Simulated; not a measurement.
## Image-sensor pixel with a pinned photodiode, signal and noise: effect of the temperature

A buried n layer between a heavily doped p+ surface layer and a p layer is emptied into a floating diffusion, read through a source follower with correlated double sampling (reset noise cancelled). One-dimensional abrupt junctions; no blooming, lag or crosstalk.

Nc and Nv are given at 293 K and scale as (T/293 K)^1.5; all else is fixed. With k = 1 + Nn/Np, the two depletion regions meet at depth x = a sqrt(k)/(1 + sqrt(k)) from the p+ side; pinning voltage Vp = q Nn x^2/(2 eps0 eps_r) - Vb. Electrons in the diode at zero bias: Nn A [a - x0 (1 + 1/sqrt(k))], x0 = sqrt(2 eps0 eps_r Vb/(q Nn)). Floating-diffusion limit Cf dV/q; full well FW is the smaller of the two; conversion gain CG = q As/Cf; read noise in electrons vn/CG. QE = (1 - Rf)[exp(-al x1) - exp(-al x2)]. ni = sqrt(Nc Nv) exp(-Eg/(2 Vt)), Eg in volts; dark rates ni Wd A/tg (generation) and Jd ni^2 A (diffusion). Signal S = QE Ph; variance = S + dark rate x ti + (vn/CG)^2 + (pr S)^2; SNR = 20 log10(S/noise); dynamic range 20 log10(FW/noise at S = 0).

Parameters, values chosen for the exercise; material values close to those of silicon: band gap Eg = 1.1 eV; relative permittivity of the semiconductor eps_r = 11.5; conduction-band density of states at the reference temperature Nc = 2.72e19 cm^-3; valence-band density of states at the reference temperature Nv = 2.58e19 cm^-3; photodiode area A = 0.72 um^2; doping of the buried n layer Nn = 7.3e16 cm^-3; thickness of that layer a = 220 nm; doping of the p layer below Np = 1.6e15 cm^-3; built-in voltage Vb = 0.8 V; floating-diffusion capacitance Cf = 1.9 fF; usable swing of the floating diffusion dV = 1 V; source-follower gain As = 0.84; read noise at the output vn = 88 uV; absorption coefficient (light near 450 nm) al = 2.51 1/um; optical loss before the silicon Rf = 0.08; dead layer x1 = 0.11 um; depth of collection x2 = 2.5 um; generation lifetime tg = 0.019 s; depleted depth Wd = 0.8 um; diffusion dark flux per ni^2 Jd = 1e7 x 1e-20 cm^4/s; gain non-uniformity pr = 1.4 %; exposure ti = 1 ms; photons on the photodiode per exposure Ph = 3300.

Constants: q = 1.602176634e-19 C, kB = 1.380649e-23 J/K, Vt = kB T/q, eps0 = 8.8541878128e-14 F/cm where lengths are in cm. Results are converted to the units shown.

The same in every row: Vp (V) = 1.3149; FW (electrons) = 4451.4; read noise (electrons) = 1.2424; QE = 0.69631.

Result of one run:

| T (K) | dark rate (electrons/s) | SNR (dB) | dynamic range (dB) |
|---|---|---|---|
| 358 | 321.07 | 31.996 | 70.264 |

What becomes of these results when the temperature T is changed from 358 to 283 K, all else the same?

Result of the changed run:

| T (K) | dark rate (electrons/s) | SNR (dB) | dynamic range (dB) |
|---|---|---|---|
| 283 | 0.13405 | 31.996 | 71.085 |

The whole series:

| T (K) | dark rate (electrons/s) | SNR (dB) | dynamic range (dB) |
|---|---|---|---|
| 253 | 0.0071701 | 31.996 | 71.085 |
| 268 | 0.032701 | 31.996 | 71.085 |
| 283 | 0.13405 | 31.996 | 71.085 |
| 298 | 0.54387 | 31.996 | 71.084 |
| 313 | 2.4322 | 31.996 | 71.078 |
| 328 | 12.257 | 31.996 | 71.051 |
| 343 | 64.186 | 31.996 | 70.908 |
| 358 | 321.07 | 31.996 | 70.264 |

As T goes from 253 to 358 K, the SNR stays near 32.0 dB and the dynamic range falls from 71.1 to 70.3 dB. The dark rate rises from 0.00717 to 321 electrons/s; it doubles every 6.9 K between the first two rows and every 6.5 K between the last two.

Computed by a small program: `OMP_NUM_THREADS=1 python calculate.py 2630010 2630011 out.jsonl`, one thread of a shared Intel Xeon 2.30GHz, about 0.01 s for the whole run.
